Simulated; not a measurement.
Six-band k.p model of the valence band of a wurtzite crystal: sweeps and comparisons. A value that a table varies takes the place of the one given here.

At k = 0: E1 = D1c + D2c + Te + Le (pure HH); E2, E3 = Le + u +/- sqrt(u^2 + 2 D3c^2), u = (D1c - D2c + Te)/2, D1c = Dcr, D2c = D3c = Dso/3. The weight of LH in state 2 is fL = (E2 - Le)^2/((E2 - Le)^2 + 2 D3c^2). Relative strengths of transitions to the conduction band: for E perpendicular to c (TE) 1/2, fL/2, (1 - fL)/2; for E along c (TM) 0, 1 - fL, fL, with one momentum element for both directions.

Strain of a c-plane layer: exx = eyy = e_par, ezz = -2 (C13/C33) e_par; Le = D1 ezz + D2 (exx + eyy), Te = D3 ezz + D4 (exx + eyy).

Conduction edge: Ec = (top of the unstrained valence band) + Eg + (a1 + D1) ezz + (a2 + D2)(exx + eyy).
Constants: kB = 8.617333262e-05 eV/K.

Values chosen for the exercise (near those of AlGaN; not measured data):
```
symbol  value   unit  meaning
Dcr     -0.045  eV    crystal-field splitting
Dso     0.0184  eV    spin-orbit splitting
Eg      4.566   eV    direct gap at Gamma from the top of the unstrained valence band
a1      -4.31   eV    gap potential along c
a2      -11.46  eV    gap potential in the plane
D1      -9.26   eV
D2      6.05    eV
D3      8.59    eV
D4      -3.91   eV
C13     111     GPa
C33     407     GPa
T       100     K     temperature
e_par   0.0187        exx = eyy of a c-plane layer
```

## Strain and the order of the valence edges

Edges from the unstrained top. Degree of polarisation (TE - TM)/(TE + TM), each state weighted by exp(E/kT) alone (equal densities of states).

Results:
```
e_par (%)  E1 (meV)  E2 (meV)  E3 (meV)     fL  lowest transition (eV)  polarisation
-0.80         -77.5     -88.2    -140.1  0.971                  4.6708         0.972
-0.60         -68.2     -77.6    -107.2  0.905                  4.6547         0.880
-0.40         -58.9     -61.9     -79.3  0.468                  4.6386         0.245
-0.20         -49.6     -33.1     -64.5  0.083                  4.6060        -0.756
0.00          -40.3       0.0     -54.0  0.027                  4.5660        -0.962
0.20          -31.0      33.8     -44.2  0.012                  4.5253        -0.987
0.40          -21.7      67.9     -34.7  0.007                  4.4844        -0.993
0.60          -12.4     102.1     -25.3  0.005                  4.4434        -0.995
0.80           -3.1     136.3     -15.9  0.003                  4.4024        -0.997
```

E1 = E2 requires Dcr + Te = 0, which here falls at e_par = -0.36 %, inside the sweep: state 1 is on top for smaller e_par and state 2 beyond. The polarisation goes from +0.97 to -1.00 and changes sign between -0.40 and -0.20 %; the lowest transition moves by -168 meV per 1 % on average.

## Crystal field against spin-orbit coupling

No strain; Dcr is varied.

Results:
```
Dcr (meV)  Dcr/Dso  E1 (meV)  E2 (meV)  E3 (meV)  E1 - E2 (meV)  E1 - E3 (meV)     fL
-49.1        -2.67     -43.0       1.3     -56.6          -44.3           13.6  0.023
-24.5        -1.33     -18.4       2.3     -32.9          -20.7           14.6  0.065
-12.3        -0.67      -6.2       3.4     -21.9           -9.6           15.7  0.136
-6.1         -0.33       0.0       4.5     -16.7           -4.5           16.8  0.212
0.0           0.00       6.1       6.1     -12.3            0.0           18.4  0.333
6.1           0.33      12.2       8.7      -8.7            3.6           20.9  0.499
12.3          0.67      18.4      12.3      -6.1            6.1           24.6  0.667
24.5          1.33      30.6      21.8      -3.4            8.8           34.1  0.863
49.1          2.67      55.2      44.7      -1.7           10.6           56.9  0.964
```

At Dcr = 0 the cubic pattern returns: E1 = E2, E3 lies Dso = 18.4 meV lower and fL = 0.333 (1/3). For large positive Dcr, E1 - E2 tends to 2 Dso/3 = 12.3 meV (last row 10.6) and state 2 turns LH-like; for negative Dcr state 2 rises to the top and turns CH-like (98 % in the first row). In every row the two splittings add up to Dcr + Dso and multiply to (2/3) Dcr Dso.

## What each parameter does

Splittings at k = 0 under the strain, fL and the lowest transition. Each row changes one parameter from the base and keeps the others.

Results:
```
case             E1 - E2 (meV)  E1 - E3 (meV)      fL  lowest transition (eV)
base                   -272.98          12.53  0.0009                  4.1825
D2 = 4.84 eV           -272.98          12.53  0.0009                  4.1825
e_par = 0.02244        -319.72          12.49  0.0007                  4.1056
a1 = -5.172 eV         -272.98          12.53  0.0009                  4.1913
Dcr = -0.054 eV        -281.97          12.52  0.0009                  4.1823
C33 = 488.4 GPa        -258.39          12.54  0.0010                  4.1752
D1 = -7.408 eV         -272.98          12.53  0.0009                  4.1825
D4 = -3.128 eV         -243.77          12.56  0.0011                  4.1825
a2 = -9.168 eV         -272.98          12.53  0.0009                  4.2682
```

The largest shifts from the base row, up to three for each result and ties (the steps differ in size, so this ranks the rows, not the parameters). E1 - E2 (meV): e_par -46.73, D4 +29.22, C33 +14.59; unchanged at the printed digits by D2, a1, D1 and a2. E1 - E3 (meV): e_par -0.04, D4 +0.03, C33 +0.01, Dcr -0.01; unchanged at the printed digits by D2, a1, D1 and a2. fL: e_par -0.0002, D4 +0.0002, C33 +0.0001; unchanged at the printed digits by D2, a1, Dcr, D1 and a2. lowest transition (eV): a2 +0.0857, e_par -0.0769, a1 +0.0088; unchanged at the printed digits by D2, D1 and D4. D1 and D2 shift all valence edges and the conduction edge alike, so they drop out of splittings and transitions.

A small program; command `OMP_NUM_THREADS=1 python calculate.py 1081508 1081509 out.jsonl`; about 0.01 s on one thread of a shared Intel(R) Xeon(R) Processor @ 2.30GHz.
